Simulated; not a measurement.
Changing the anneal time t: hydrogen passivation and dissociation of interface defects with a spread of activation energies. Computed by a small Python program. Command: `OMP_NUM_THREADS=1 python calculate.py 3028302 3028303 out.jsonl passivation sweep`. One thread of a shared host (Intel(R) Xeon(R) Processor @ 2.30GHz), about 0.02 s of CPU time with the checks.

Active defects P react as P + H2 -> HP + H and HP -> P + H; released atomic hydrogen is removed. All defects start active. Activation energies are normally distributed, independently for the two reactions.

Inputs (values chosen for the exercise, close to those used for dangling bonds at Si/SiO2):
```
quantity                        value    unit
defect density N_0            1.7e+12   cm^-2
mean passivation energy E_f      1.59      eV
spread s_f                      0.033      eV
prefactor k_f0                  6e-08  cm^3/s
mean dissociation energy E_d     2.94      eV
spread s_d                      0.044      eV
prefactor k_d0                3.8e+12     1/s
dissolved hydrogen [H2]         2e+18   cm^-3
anneal temperature T              770       K
```

Ambient: hydrogen.

Constants: k_B = 8.617333262e-05 eV/K.

Method. a = k_f0 [H2] exp(-E_f/k_B T), b = k_d0 exp(-E_d/k_B T); the active share of one kind of site is b/(a + b) + (a/(a + b)) exp(-(a + b) t). Full average: z from -5 to 5 in steps of 0.125 with normalised weights exp(-z^2/2), energy = mean + spread x z, over both energies.

One run for each value:
```
anneal time t (s)  active share  active share, single energy
1.00e+00             2.8673e-02                   9.0689e-03
6.00e+00             1.2357e-05                   4.6199e-08
3.00e+01             6.5142e-08                   4.6198e-08
2.00e+02             6.5136e-08                   4.6198e-08
1.00e+03             6.5136e-08                   4.6198e-08
6.00e+03             6.5136e-08                   4.6198e-08
3.00e+04             6.5136e-08                   4.6198e-08
2.00e+05             6.5136e-08                   4.6198e-08
1.00e+06             6.5136e-08                   4.6198e-08
```

Describe the trends.

Over the rows, active share falls from 0.0287 to 6.51e-8, flat over part of the range; active share, single energy falls from 0.00907 to 4.62e-8, flat over part of the range.
